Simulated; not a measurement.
# Interdiffusion of a quantum well during annealing: blurred potential and shift of the confined levels, step by step

A worked calculation. Computed by a small Python program that keeps every step. Command: `OMP_NUM_THREADS=1 python calculate.py 3017495 3017496 out.jsonl qwi walk`. One thread of a shared host (Intel(R) Xeon(R) Processor @ 2.30GHz), about 0.07 s of CPU time with the checks. Intermediate numbers are printed to about 5 digits and carried at full precision; extremes and crossings named in words are read from the listed rows.

A square well of width w is blurred by Fick diffusion with a constant coefficient; band offsets are linear in composition, masses are uniform, and strain and excitons are ignored.

Inputs (values chosen for the exercise, modelled on InGaAs in InP): well width w = 11 nm; electron mass m_e = 0.0418 m_0; hole mass m_h = 0.379 m_0; conduction offset V_c = 0.22 eV; valence offset V_v = 0.39 eV; prefactor D0 = 0.093 cm^2/s; activation energy E = 3.22 eV; anneal temperature T = 790 C; anneal time t = 240 s.

Constants: k_B = 8.617333262e-05 eV/K; hbar^2/(2 m_0) = 3.80998212 eV angstrom^2.

## Diffusion length

D = D0 exp(-E/(k_B T)); L = sqrt(D t); share of well material at the centre erf(w/(4L)); 1 nm = 1e-7 cm. Temperatures in kelvin are T(C) + 273.15.

diffusivity D = 5.0621e-17 cm^2/s

diffusion length L = 1.1022 nm

ratio L/w = 0.10020

share at the centre = 0.99958

## Levels before the anneal

Square well, ground state: take the lowest root of k tan(k w/2) = kappa, k^2 = E/c, kappa^2 = (V - E)/c, c = hbar^2/(2m) with hbar^2/(2 m_0) in eV angstrom^2.

electron level before the anneal = 38.928 meV

hole level before the anneal = 6.8689 meV

Caution: the well mass is used in the barriers too; a heavier barrier mass would lower these levels.

## Levels after the anneal

With L = sqrt(D t) and the share at the centre erf(w/(4L)). After the anneal: V(z) = V {1 - (1/2)[erf((w/2 - z)/(2L)) + erf((w/2 + z)/(2L))]}, energies counted from the original well bottom. Finite differences on 3000 points over |z| < w/2 + 6L + 25 nm; shifts are taken against the same grid with cell-averaged square steps. Rise of the bottom = V (1 - share at the centre). Overlap = |<electron|hole>|^2.

shift of the electron level = 8.869 meV

shift of the hole level = 8.114 meV

blue shift of the transition = 16.983 meV

rise of the gap at the centre = 0.25503 meV

overlap = 0.848

The centre is still intact, so the shift comes from rounded edges that narrow the lower part of the well.

## Shift against diffusion length

First-order estimate for small L: the shift is 2 L^2 V |d(psi^2)/dz| at an edge, with psi the normalised square-well state: psi^2 = cos^2(k z)/(w/2 + 1/kappa) inside, so |d(psi^2)/dz| = k sin(k w)/(w/2 + 1/kappa).

Shifts (meV):
```
L/w   L (nm)  share at the centre  electron     hole      sum  first-order sum
0.02    0.22                    1     0.409    0.355    0.764          0.86560
0.04    0.44                    1      1.56    1.268    2.827           3.4624
0.07    0.77              1.00000     4.515    3.712    8.227           10.604
0.1      1.1              0.99959     8.835    8.075   16.911           21.640
0.15    1.65              0.98158    18.734   22.734   41.468           48.690
0.2      2.2              0.92290    30.901   47.625   78.526           86.560
0.3      3.3              0.76141    55.592  106.267  161.859           194.76
0.45    4.95              0.56794    84.014  174.899  258.913           438.21
0.7      7.7              0.38649   112.033  239.909  351.941           1060.4
1         11              0.27633   130.076   279.92  409.996           2164.0
```

The sum grows as L^1.89 between the first rows (L^2, linear in time, in first order) and as L^0.43 between the last, as it bends towards the limit V_c + V_v less the original levels, 564.2 meV. The first-order form is off by +13 % in the first row and +28 % at L/w = 0.1; it needs L well below the decay length 1/kappa. At L/w = 0.2 the electron level has moved by the larger share of its offset (12.2 % for the hole, 14.0 % for the electron).

Checks made by the program: finite differences against the square-well equation (relative difference 2e-06).
